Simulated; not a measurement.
# Changing the gradient in the melt G_L

Model: crystal pulling from the melt: segregation, interface stability, heat balance and point-defect regime. Computed by a small Python program. Command: `OMP_NUM_THREADS=1 python calculate.py 3010532 3010533 out.jsonl pull sweep`. One thread of a shared host (Intel(R) Xeon(R) Processor @ 2.30GHz), about 0.03 s of CPU time with the checks.

A dilute solute; steady pulling with a flat interface unless it is found unstable.

Inputs (values chosen for the exercise, modelled on phosphorus in silicon):
```
quantity                         value          unit
equilibrium coefficient k0        0.34             -
initial melt concentration C0  1.6e+17        1/cm^3
diffusivity in the melt D      0.00019        cm^2/s
kinematic viscosity nu          0.0038        cm^2/s
crystal rotation                    15           rpm
pull rate V                       0.55        mm/min
solid conductivity k_S            23.6       W/(m K)
melt conductivity k_L             63.6       W/(m K)
latent heat per volume L          4070        J/cm^3
melting point T_m                 1685             K
interface energy gamma            0.42         J/m^2
frozen fraction g                 0.89             -
critical ratio xi_c               0.13  mm^2/(min K)
evaporation number beta           0.61             -
```

Loss from the melt surface: evaporation.

Constants: k_B = 1.380649e-23 J/K.

Method:
- delta = 1.61 D^(1/3) nu^(1/6) omega^(-1/2), omega = 2 pi rpm/60; k_eff = k0/[k0 + (1 - k0) exp(-V delta/D)] (Burton, Prim and Slichter); the melt at the interface is enriched by k_eff/k0.
- Axial profile: C_s = k_eff C0 (1 - g)^(k_eff - 1 + beta), where beta, the evaporation velocity times the free melt area over the volume growth rate, is taken constant; bulk melt C_L = C_s/k_eff. Usable fraction: the g at which C_s has changed by 30 % from its first value (0.99 at most).
- k_S G_S = k_L G_L + L V; the largest rate for this G_S, with G_L = 0, is k_S G_S/L. Voronkov: the crystal grows vacancy-rich if V/G_S > xi_c and interstitial-rich if below; at fixed G_L the neutral rate solves V = xi_c G_S(V).
- Liquidus slope per concentration (van 't Hoff): |m| = k_B T_m^2 (1 - k0)/L. Solute gradient at the interface: G_C = (V/D) C_s (1 - k0)/k0. Constitutional supercooling sets in when |m| G_C > G_L. Critical C_s from the equality.
- Mullins-Sekerka for a thick solute layer: a ripple of wave number w grows if S(w) = -Gam w^2 - G* + |m| G_C (w* - V/D)/(w* - (1 - k0) V/D) > 0, Gam = gamma T_m/L, G* = (k_S G_S + k_L G_L)/(k_S + k_L), w* = V/(2D) + sqrt((V/(2D))^2 + w^2).
- The critical C_s is that at which the maximum of S over w is zero.

One run for each value; columns: (1) gradient in the melt G_L (K/cm); (2) V/G_S (mm^2/(min K)); (3) critical C_s (1/cm^3); (4) critical C_s, Mullins-Sekerka (1/cm^3); (5) neutral pull rate (mm/min); (6) wavelength at onset (micrometre):
```
(1)       (2)         (3)         (4)     (5)     (6)
2.0   0.25945  3.3595e+19  1.2527e+20  0.1119  884.13
3.1   0.22762  5.2072e+19  1.5284e+20  0.1734  827.73
4.7   0.19315  7.8948e+19  1.9289e+20  0.2629  766.29
7.2   0.15620  1.2094e+20  2.5535e+20  0.4027  698.23
11.0  0.12100  1.8477e+20  3.5010e+20  0.6153  628.82
17.0  0.08925  2.8556e+20  4.9944e+20  0.9509  558.88
26.0  0.06405  4.3673e+20  7.2304e+20  1.4543  494.28
40.0  0.04450  6.7190e+20  1.0703e+21  2.2374  433.90
```

Over the rows, V/G_S (mm^2/(min K)) falls from 0.259 to 0.0445 (exponent d ln y / d ln x -0.30 between the first rows and -0.85 between the last); critical C_s (1/cm^3) rises from 3.36e19 to 6.72e20 (exponent d ln y / d ln x about 1.0 throughout); critical C_s, Mullins-Sekerka (1/cm^3) rises from 1.25e20 to 1.07e21 (exponent d ln y / d ln x 0.45 between the first rows and 0.91 between the last). The exponent of critical C_s stays at 1: the criterion compares with G_L.

Caution (all rows): the onset wavelength exceeds the stirred boundary layer, so flow cuts off the solute field assumed in this theory.

Extremes, crossings and ranges named in words are read from the listed rows.
